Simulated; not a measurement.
Kronig-Penney superlattice by transfer matrices: sweeps and comparisons. A value that a table varies takes the place of the one given here.

Wells (width a, potential 0, mass mw) alternate with barriers (width b, height V0, mass mb); period d = a + b; c = hbar^2/2m0. The vector (psi, psi'/m) is continuous, and a layer of thickness t carries it by M = [[cos kt, (m/k) sin kt], [-(k/m) sin kt, cos kt]] with k = sqrt(m (E - V)/c); for E < V, k = i kappa gives [[cosh, (m/kappa) sinh], [(kappa/m) sinh, cosh]] of kappa t. A Bloch state obeys cos(q d) = tr(Mb Mw)/2.

Constants: hbar^2/2m0 = 3.80998211 eV angstrom^2.

Values chosen for the exercise (near those of a GaAs superlattice with barriers of AlAs, Gamma valley only: the X edge of AlAs, about 0.2 eV up, is left out; the results hold for these values, not for the real material): a = 24 angstrom (well width); V0 = 1.059 eV (barrier height); mw = 0.0659 m0 (mass in the wells); mb = 0.149 m0 (mass in the barriers); bs = (3, 4.5, 6, 7.8, 9.6, 12, 15) angstrom (barrier widths); b = 6 angstrom (barrier width).

## Barrier width

First miniband against b. m_z = -2 c f'/d^2 with f = tr M/2 at the bottom of the band. E1 is the level of the single well, kappa1 its decay constant in the barrier.

First miniband:
```
b (angstrom)  bottom (eV)  top (eV)  W (meV)   ln W  m_z (m0)
3.0                0.1056    0.6155    509.9  6.234    0.0782
4.5                0.1425    0.5178    375.3  5.928    0.0861
6.0                0.1717    0.4514    279.7  5.634    0.0956
7.8                0.1989    0.3978    198.9  5.293     0.110
9.6                0.2195    0.3623    142.7  4.961     0.127
12.0               0.2393    0.3319    92.58  4.528     0.158
15.0               0.2555    0.3099    54.35  3.995     0.214
```

E1 = 0.2808 eV
kappa1 = 0.1745 1/angstrom

How do the results move?

W falls from 509.9 to 54.35 meV, and both edges close in on E1. The slope of ln W is -0.2044 per angstrom over the first two rows and -0.1776 over the last two, against -kappa1 = -0.1745: the width follows one power of the tunnelling amplitude once the wells couple weakly. m_z grows by a factor 2.7. Layers under about 10 angstrom are at the limit of envelope theory.

## From one barrier to a miniband

Transmission through N barriers separated by wells, between leads of the well material: T = 4/[(M11 + M22)^2 + (u M12 - M21/u)^2] with u = k/mw and M the product over all layers; twelve evenly spaced energies around the first miniband.

Transmission:
```
E (eV)    tr M/2 of a period  N = 1    N = 2     N = 4     N = 8
0.051520               2.630  0.143  0.00599  9.13e-06  2.11e-11
0.101854               1.878  0.232   0.0209  0.000146  6.95e-09
0.152189               1.227  0.293   0.0644   0.00423  2.10e-05
0.202523               0.669  0.338    0.222     0.865     0.627
0.252857               0.194  0.373    0.798     0.535     0.364
0.303191              -0.204  0.400    0.800     0.543     0.391
0.353525              -0.533  0.421    0.390     0.462     0.353
0.403859              -0.800  0.439    0.234     0.494     0.256
0.454193              -1.010  0.454    0.169    0.0448   0.00849
0.504528              -1.170  0.467    0.138    0.0130  0.000129
0.554862              -1.285  0.478    0.122   0.00647  1.76e-05
0.605196              -1.360  0.487    0.114   0.00438  5.94e-06
```

How do the results move?

5 of the energies lie in the miniband (|tr M/2| <= 1); there T for N = 8 runs between 0.256 and 0.627. In the gaps it falls with N: at E = 0.6052 eV from 0.00438 (N = 4) to 5.94e-06 (N = 8), a slope of ln T of -1.65 a period, against -2 arccosh|tr M/2| = -1.65.

## What each parameter does

Bottom and width of the first miniband, the gap above it, and m_z = -2 c f'/d^2 with f = tr M/2. Each row changes one parameter from the base and keeps the others.

Results:
```
case             bottom (eV)  width (meV)  gap (meV)  m_z (m0)
base                  0.1717        279.7      561.9    0.0956
a = 26 angstrom       0.1583        245.1      506.8    0.0952
b = 5 angstrom        0.1530        339.8      517.8    0.0891
V0 = 1.218 eV         0.1918        263.8      609.0    0.0985
mw = 0.0725 m0        0.1695        263.8      519.1    0.1018
mb = 0.1266 m0        0.1735        316.8      523.0    0.0879
```

How do the results move?

The largest shifts from the base row, up to three for each result and ties (the steps differ in size, so this ranks the rows, not the parameters). bottom (eV): V0 +0.0201, b -0.0187, a -0.0134. width (meV): b +60.1, mb +37.2, a -34.5. gap (meV): a -55.1, V0 +47.1, b -44.1. m_z (m0): mb -0.0076, b -0.0065, mw +0.0062.

Run: a small program, `OMP_NUM_THREADS=1 python calculate.py 1281665 1281666 out.jsonl`; Intel(R) Xeon(R) Processor @ 2.30GHz, one thread, shared host; about 0.3 s of CPU time with all checks.
